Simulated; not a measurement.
# Inputs raised by 10 %, one at a time

Model: photoconductance decay in a wafer: bulk and surface recombination modes, and iron detection by pair splitting. Computed by a small Python program. Command: `OMP_NUM_THREADS=1 python calculate.py 3112396 3112397 out.jsonl pcd sens`. One thread of a shared host (Intel(R) Xeon(R) Processor @ 2.30GHz), about 0.03 s of CPU time with the checks.

Both faces of the wafer have the same S; injection is low and all coefficients are constant. x runs from -W/2 to W/2.

Inputs (values chosen for the exercise, modelled on p-type silicon): thickness W = 775 micrometre; diffusivity D = 32.4 cm^2/s; bulk lifetime tau_b without iron = 31 microsecond; surface recombination velocity S = 52 cm/s; iron density [Fe] = 2.8e+11 1/cm^3; electron cross section of Fe_i = 4.3e-15 cm^2; effective electron cross section of FeB = 8.2e-16 cm^2; thermal velocity v_th = 1.1e+07 cm/s; boron density N_A = 9.5e+15 1/cm^3; storage temperature T = 310 K.

Constants: k_B = 8.617333262e-05 eV/K.

Method:
- Even modes cos(a x) obey b tan b = S W/(2 D) with b = a W/2, odd modes sin(a x) obey -b cot b = S W/(2 D); each decays at the rate 1/tau_b + D a^2.
- tau_eff is the decay time of the first mode. The surface time is 1/(D a^2) of that mode; shortcuts for it are W/(2 S), W^2/(pi^2 D) and their sum, whose error is sum/surface time - 1.
- Low-injection rates add: 1/tau = 1/tau_eff + v_th sigma [Fe], with sigma of FeB before and of Fe_i after the pairs are split; [Fe] = C (1/tau_after - 1/tau_before), C = 1/(v_th (sigma_i - sigma_FeB)); a 1 % change needs about [Fe] = 0.01 C/tau_eff. The value for FeB is an effective one that includes re-emission from its level.
- Association time tau_a = 5.7e5 (T/N_A) exp(0.66 eV/(k_B T)) s with T in K and N_A in 1/cm^3 (an empirical form); the unpaired share is exp(-t/tau_a).

Runs; columns: (1) input moved; (2) from; (3) to; (4) tau_eff (microsecond); (5) lifetime after splitting (microsecond); (6) drop of the lifetime (%); (7) tau_a (min):
```
(1)                                                 (2)        (3)     (4)     (5)     (6)     (7)
base run                                              -          -  29.786  21.360  22.894  16.642
bulk lifetime tau_b without iron (microsecond)       31       34.1  32.637  22.787  24.424  16.642
surface recombination velocity S (cm/s)              52       57.2  29.673  21.301  22.832  16.642
iron density [Fe] (1/cm^3)                      2.8e+11   3.08e+11  29.786  20.772  24.491  16.642
electron cross section of Fe_i (cm^2)           4.3e-15   4.73e-15  29.786  20.772  25.016  16.642
effective electron cross section of FeB (cm^2)  8.2e-16   9.02e-16  29.786  21.360  22.355  16.642
boron density N_A (1/cm^3)                      9.5e+15  1.045e+16  29.786  21.360  22.894  15.129
```

Exponents ln(y'/y) / ln(x'/x):
```
input                                    tau_eff  lifetime after splitting  drop of the lifetime  tau_a
bulk lifetime tau_b without iron           0.959                     0.679                 0.679      0
surface recombination velocity S          -0.040                    -0.029                -0.029      0
iron density [Fe]                          0.000                    -0.293                 0.707      0
electron cross section of Fe_i             0.000                    -0.293                 0.930      0
effective electron cross section of FeB    0.000                     0.000                -0.250      0
boron density N_A                          0.000                     0.000                 0.000     -1
```

Among the inputs moved here: tau_eff answers most in size to bulk lifetime tau_b without iron (exponent +0.959), next to surface recombination velocity S (-0.040); its exponent is below 0.0005 for iron density [Fe], electron cross section of Fe_i, effective electron cross section of FeB, boron density N_A. Its exponent +0.959 in bulk lifetime tau_b without iron: the bulk sets the decay. Lifetime after splitting answers most in size to bulk lifetime tau_b without iron (exponent +0.679), next to iron density [Fe] (-0.293); its exponent is below 0.0005 for effective electron cross section of FeB, boron density N_A. drop of the lifetime answers most in size to electron cross section of Fe_i (exponent +0.930), next to iron density [Fe] (+0.707); its exponent is below 0.0005 for boron density N_A. tau_a answers most in size to boron density N_A (exponent -1.000); its exponent is below 0.0005 for bulk lifetime tau_b without iron, surface recombination velocity S, iron density [Fe], electron cross section of Fe_i, effective electron cross section of FeB. Its exponent -1.000 in boron density N_A: each boron atom is a sink.

Extremes, crossings and ranges named in words are read from the listed rows.
